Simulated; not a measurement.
Scattering rates of a carrier in a spherical band by Fermi's golden rule: one step, computed by a small program. Command: `OMP_NUM_THREADS=1 python calculate.py 3021365 3021366 out.jsonl scatter walk`. One thread of a shared host (Intel(R) Xeon(R) Processor @ 2.30GHz), about 0.01 s of CPU time with the checks.

For isotropic or elastic processes the rate listed is the momentum relaxation rate; for polar optical scattering the out-scattering rate W and the momentum rate W (1 - (k'/k) <cos>) differ. Transfer to upper valleys is left out, so total rates above their minima (about 0.3 eV in GaAs) are too low.

Task: Phonon occupation and screening length. Phonon occupation N_q = 1/(exp(hbar w/(k_B T)) - 1). Debye screening by free carriers of density N_I: L_s = sqrt(eps_s eps_0 k_B T/(e^2 N_I)).

Inputs (values chosen for the exercise, modelled on CdS):
```
quantity                        value    unit
static permittivity eps_s         8.7       -
optical phonon energy hbar w     37.3     meV
ionised impurity density N_I  5.7e+17  1/cm^3
temperature T                     300       K
```

Crystal: polar. Band: parabolic. Impurity formula: Brooks-Herring. Further scattering: alloy.

Constants: k_B = 8.617333262e-05 eV/K; eps_0 = 8.8541878128e-12 F/m; k_B = 1.380649e-23 J/K; e = 1.602176634e-19 C.

Give: N_q; screening length L_s.

Result:

N_q = 0.3093

screening length L_s = 4.670 nm

Above the threshold emission is favoured over absorption by (N_q + 1)/N_q = exp(hbar w/k_B T) = 4.23, apart from the density of final states.
